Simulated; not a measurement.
# Interface traps by the conductance method, one level, step by step

A small program, `OMP_NUM_THREADS=1 python calculate.py 2030124 2030125 out.jsonl`; Intel Xeon 2.30GHz, shared host, one thread, about 0.01 s. Printed values are rounded.

MOS capacitor on an n-type substrate; psi is the band bending, negative in depletion; only majority carriers are counted. The traps exchange electrons with the conduction band; their admittance lies in parallel with Cd, and that pair in series with Cox and Rs. w = 2 pi f.

Values chosen for this exercise; band and dielectric values close to those of 4H silicon carbide:
- T = 200 K (temperature)
- eps_r = 9.8 (relative permittivity)
- Nd = 1.6e16 cm^-3 (donor density)
- EOT = 2.4 nm (equivalent oxide thickness)
- ps = -0.22 V (band bending psi)
- sn = 2e-16 cm^2 (capture cross-section for electrons)
- vth = 1.6e7 cm/s (thermal velocity)
- Nt = 6.8e10 cm^-2 (density of the level)
- Rs = 0 ohm cm^2 (series resistance times area)
- ft = 0.31 (occupation of the level at this bias)
- f = 240 Hz (signal frequency)

Constants: q = 1.602176634e-19 C, kB = 1.380649e-23 J/K, Vt = kB T/q, eps0 = 8.8541878128e-14 F/cm where lengths are in cm. Results are converted to the units shown.

## Capacitances and time constant

Cox = 3.9 eps0/EOT, LD = sqrt(eps0 eps_r Vt/(q Nd)), u = psi/Vt, Cd = (eps0 eps_r/(sqrt(2) LD)) |exp(u) - 1|/sqrt(exp(u) - u - 1); ns = Nd exp(u); tau = ft/(sn vth ns), Cit = q Nt ft (1 - ft)/Vt.

Cox = 1438.81 nF/cm^2
Cd = 74.0610 nF/cm^2
ns = 4.57471e10 cm^-3
tau = 0.00211762 s
Cit = 135.216 nF/cm^2

## Parallel conductance and capacitance

With x = w tau: Gp/w = Cit x/(1 + x^2), Cp = Cd + Cit/(1 + x^2).

x = 3.19329
Gp/w = 38.5620 nF/cm^2
Cp = 86.1369 nF/cm^2

The peak of Gp/w lies at x = 1 with the height 0.5 Cit; this frequency gives 0.285 Cit.

## What the bridge reads

Z = Rs + 1/(i w Cox) + 1/(Gp + i w Cp); the bridge reads 1/Z = Gm + i w Cm.

Cm = 82.1390 nF/cm^2
Gm/w = 34.3067 nF/cm^2

## Extraction from the readings

Ignoring Rs: Gp/w = w Cox^2 Gm/[Gm^2 + w^2 (Cox - Cm)^2].

extracted Gp/w = 38.5620 nF/cm^2

With Rs = 0 this returns Gp/w exactly.
